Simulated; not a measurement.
# Changing the sheet density n_s

Model: low-temperature mobility of a two-dimensional electron gas with static screening. Computed by a small Python program. Command: `OMP_NUM_THREADS=1 python calculate.py 3012318 3012319 out.jsonl twodeg sweep`. One thread of a shared host (Intel(R) Xeon(R) Processor @ 2.30GHz), about 0.05 s of CPU time with the checks.

One subband is filled, the gas is degenerate and scatters at the Fermi circle; one permittivity serves on both sides of the interface. All formulas are in SI units, masses times m_0. Piezoelectric and polar phonons are left out, and n_s is taken as set by a gate, independent of N_i.

Inputs (values chosen for the exercise, modelled on a GaN heterojunction): in-plane mass m = 0.208 m_0; mass across the layer m_z = 0.2 m_0; permittivity eps = 9.8; valley degeneracy g_v = 1; depletion charge N_d = 6e+10 1/cm^2; roughness height Delta = 0.3 nm; correlation length Lambda = 1.3 nm; remote charge density N_i = 9.1e+10 1/cm^2; distance d of the charges from the interface = 2.3 nm; density rho = 6150 kg/m^3; sound velocity v_l = 8160 m/s; deformation potential D_A = 9.3 eV; temperature T = 20 K.

Wave function: Fang-Howard. Roughness spectrum: Gaussian.

Constants: m_0 = 9.1093837015e-31 kg; e = 1.602176634e-19 C; eps_0 = 8.8541878128e-12 F/m; hbar = 1.054571817e-34 J s; k_B = 1.380649e-23 J/K.

Method:
- k_F = sqrt(2 pi n_s/g_v); E_F = hbar^2 k_F^2/(2 m); q_TF = g_v m e^2/(2 pi eps eps_0 hbar^2); Fang-Howard parameter b = [12 m_z e^2 (N_d + 11 n_s/32)/(eps eps_0 hbar^2)]^(1/3), mean depth 3/b; effective field F = e (N_d + n_s/2)/(eps eps_0).
- Form factors with u = q/b: screening G(q) = [1 + 9u/8 + 3u^2/8]/(1 + u)^3, remote charge P(q) = exp(-q d)/(1 + u)^3. Dielectric function eps(q) = 1 + q_TF G(q)/q, with q = 2 k_F sin(theta/2).
- Roughness: <|U|^2> = (e F)^2 S(q), S = pi Delta^2 Lambda^2 exp(-q^2 Lambda^2/4).
- 1/tau_t = (m/(pi hbar^3)) int_0^pi (1 - cos theta) <|U|^2>/eps(q)^2 dtheta; the quantum rate 1/tau_q drops the factor (1 - cos theta); 200 Gauss-Legendre points in s with theta = pi s^2, s from 0 to 1; mu = e tau_t/m.
- Remote charges: <|U|^2> = N_i [e^2 P(q)/(2 eps eps_0 q)]^2.
- Unscreened deformation potential in equipartition: 1/tau = m D_A^2 k_B T I/(rho v_l^2 hbar^3), I = int |psi|^4 dz = 3 b/16 for the Fang-Howard function (used for both wave-function options); mu = e tau/m. Bloch-Grueneisen temperature T_BG = 2 hbar v_l k_F/k_B.
- At the Fermi circle the rates add, so 1/mu is the sum; sheet resistance 1/(n_s e mu); mean free path hbar k_F mu/e; the quantum time adds the rates 1/tau_q, with the isotropic acoustic rate e/(m mu).

One run for each value; columns: (1) sheet density n_s (1/cm^2); (2) mobility mu (cm^2/(V s)); (3) roughness mobility (cm^2/(V s)); (4) remote-charge mobility (cm^2/(V s)); (5) acoustic mobility (cm^2/(V s)); (6) Dingle ratio tau_t/tau_q:
```
(1)         (2)         (3)         (4)         (5)     (6)
2.80e+11  23450  2.3484e+06  2.5121e+04  4.1475e+05  2.8884
5.10e+11  39645  6.1714e+05  4.7986e+04  3.6183e+05  3.8141
9.40e+11  50564  1.5576e+05  9.8957e+04  3.0757e+05  3.9702
1.70e+12  30904  4.2239e+04  2.0758e+05  2.5863e+05  2.3457
3.20e+12  10503  1.1318e+04  4.6535e+05  2.1260e+05  1.1913
5.90e+12   3506  3.5909e+03  1.0155e+06  1.7477e+05  0.9252
1.10e+13   1351  1.3643e+03  2.2445e+06  1.4264e+05  0.9566
2.00e+13    712  7.1610e+02  4.8290e+06  1.1714e+05  1.1867
```

Over the rows, mobility mu (cm^2/(V s)) goes from 23500 through a maximum among these rows, 50600 at 9.40e11, to 712; roughness mobility (cm^2/(V s)) falls from 2.35e6 to 716 (exponent d ln y / d ln x -2.2 between the first rows and -1.1 between the last); remote-charge mobility (cm^2/(V s)) rises from 25100 to 4.83e6 (exponent d ln y / d ln x 1.1 between the first rows and 1.3 between the last). The lowest separate mobility is remote charges from 2.80e11 to 9.40e11, roughness from 1.70e12 to 2.00e13 per cm^2: faster electrons are deflected less by charges, while the field that presses them against the interface grows with n_s. Left out: 1.50e11 (the gas is not degenerate).

Caution (rows 2.80e11, 5.10e11): k_B T exceeds a quarter of E_F, so scattering at the Fermi circle alone and zero-temperature screening are rough. Caution (rows 2.80e11): T is not well above T_BG, where phonon scattering freezes out faster than equipartition says; the acoustic mobility is a lower bound. Caution (rows 5.10e11, 9.40e11, 1.70e12, 3.20e12, 5.90e12, 1.10e13, 2.00e13): T is below the Bloch-Grueneisen temperature T_BG, so equipartition fails: the acoustic mobility is only a lower bound and the acoustic share of 1/mu is overstated. Caution (rows 2.00e13): E_F exceeds 1.1 (hbar^2 e^2 F^2/2 m_z)^(1/3), of the order of the first subband spacing (1.75 times that in a triangular well, less with self-consistent band bending), so a second subband may fill.

Extremes, crossings and ranges named in words are read from the listed rows.
